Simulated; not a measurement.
Mobility limited by charged threading dislocations. From one set of inputs to another, one input at a time. Computed by a small Python program. Command: `OMP_NUM_THREADS=1 python calculate.py 3012736 3012737 out.jsonl disl ladder`. One thread of a shared host (Intel(R) Xeon(R) Processor @ 2.30GHz), about 0.01 s of CPU time with the checks.

Parallel lines trap electrons, one site every c, and the current flows across them. Donors are taken as fully ionised and statistics as non-degenerate; SI units, mass times m_0.

The inputs printed are set A. Set A is modelled on GaN; the values taken over come from a set modelled on germanium on silicon. Inputs not listed in the table keep their values of set A, so the rows need not describe a real material.

Inputs (values chosen for the exercise, modelled on GaN):

| quantity | value | unit |
|---|---|---|
| effective mass m | 0.2 | m_0 |
| permittivity eps | 9.7 | - |
| site spacing c along the line | 5.185 | angstrom |
| largest filling f_0 | 0.5 | - |
| acceptor level E_t below the band edge | 0.3 | eV |
| dislocation density N_dis | 6e+09 | 1/cm^2 |
| donor density N | 2.7e+17 | 1/cm^3 |
| lattice mobility at 300 K | 1100 | cm^2/(V s) |
| temperature T | 100 | K |

Band: parabolic. Filling of the line: limited by its own charge.

Constants: m_0 = 9.1093837015e-31 kg; k_B = 1.380649e-23 J/K; hbar = 1.054571817e-34 J s; e^2/(4 pi eps_0) = 14.39964548 eV angstrom; k_B = 8.617333262e-05 eV/K; eps_0 = 8.8541878128e-12 F/m; e = 1.602176634e-19 C.

Method:
- Filling f solves f = min(f_0, f*), where f* makes the line potential equal the available energy: (e^2 f/(4 pi eps eps_0 c)) (2 ln(R/r_0) - 1) = E_t - k_B T ln(N_c/N), R = sqrt(f/(pi c N)) the Read radius, r_0 = c/f, N_c = 2 (m k_B T/(2 pi hbar^2))^(3/2). Free electrons n = N - f N_dis/c; screening length lambda = sqrt(eps eps_0 k_B T/(e^2 n)).
- tau(k) = hbar^3 (eps eps_0)^2 c^2 (1 + 4 lambda^2 k^2)^(3/2)/(N_dis m e^4 f^2 lambda^4), k the wave number across the lines; mu_dis = (e/m) int x tau exp(-x) dx with x = hbar^2 k^2/(2 m k_B T), 160 Gauss-Legendre points in sqrt(x) from 0 to sqrt(32). Closed form for lambda k >> 1: mu = 30 sqrt(2 pi) (eps eps_0)^2 c^2 (k_B T)^(3/2)/(N_dis e^3 f^2 lambda sqrt(m)).
- Other processes: Brooks-Herring mobility of a classical gas, mu_I = 128 sqrt(2 pi) (eps eps_0)^2 (k_B T)^(3/2)/(N e^3 sqrt(m) [ln(1 + b) - b/(1 + b)]), b = 24 m k_B T lambda^2/hbar^2; lattice mobility times (T/300 K)^(-2); Matthiessen's rule.

Each row keeps all changes above it:

| input moved | from | to | total mobility (cm^2/(V s)) | dislocation mobility (cm^2/(V s)) | impurity mobility (cm^2/(V s)) |
|---|---|---|---|---|---|
| set A | - | - | 962 | 2.912e+03 | 1680 |
| dislocation density N_dis (1/cm^2) | 6000000000 | 480000000 | 1456 | 3.913e+04 | 1785 |
| permittivity eps | 9.7 | 16 | 2551 | 4.248e+04 | 3739 |
| effective mass m (m_0) | 0.2 | 0.12 | 3606 | 5.734e+04 | 6294 |
| lattice mobility at 300 K (cm^2/(V s)) | 1100 | 3600 | 4826 | 5.734e+04 | 6294 |
| acceptor level E_t below the band edge (eV) | 0.3 | 0.22 | 4961 | 8.338e+04 | 6301 |
| temperature T (K) | 100 | 200 | 4263 | 1.582e+05 | 9542 |
| donor density N (1/cm^3) | 2.7e+17 | 3.4e+17 | 3989 | 1.650e+05 | 8254 |

Total mobility goes from 962 to 3990, a factor 4.15 in all. The largest single move comes from permittivity eps (a factor 1.75), and temperature T works against it (a factor 0.859). Dislocation mobility goes from 2910 to 165000, a factor 56.7 in all. The largest single move comes from dislocation density N_dis (a factor 13.4). Impurity mobility goes from 1680 to 8250, a factor 4.91 in all. The largest single move comes from permittivity eps (a factor 2.09), and donor density N works against it (a factor 0.865). The single moves hold for this order of the switches; the total does not depend on the order.

Caution (rows set A, dislocation density N_dis, permittivity eps, effective mass m, lattice mobility at 300 K, acceptor level E_t below the band edge, donor density N): n exceeds half of N_c, so classical statistics and Debye screening are rough. Caution (all rows): the Read radius sqrt(f/(pi c N)) exceeds three screening lengths: the line potential is not weak, and the Born approximation overstates the scattering, possibly several times.

Extremes, crossings and ranges named in words are read from the listed rows.
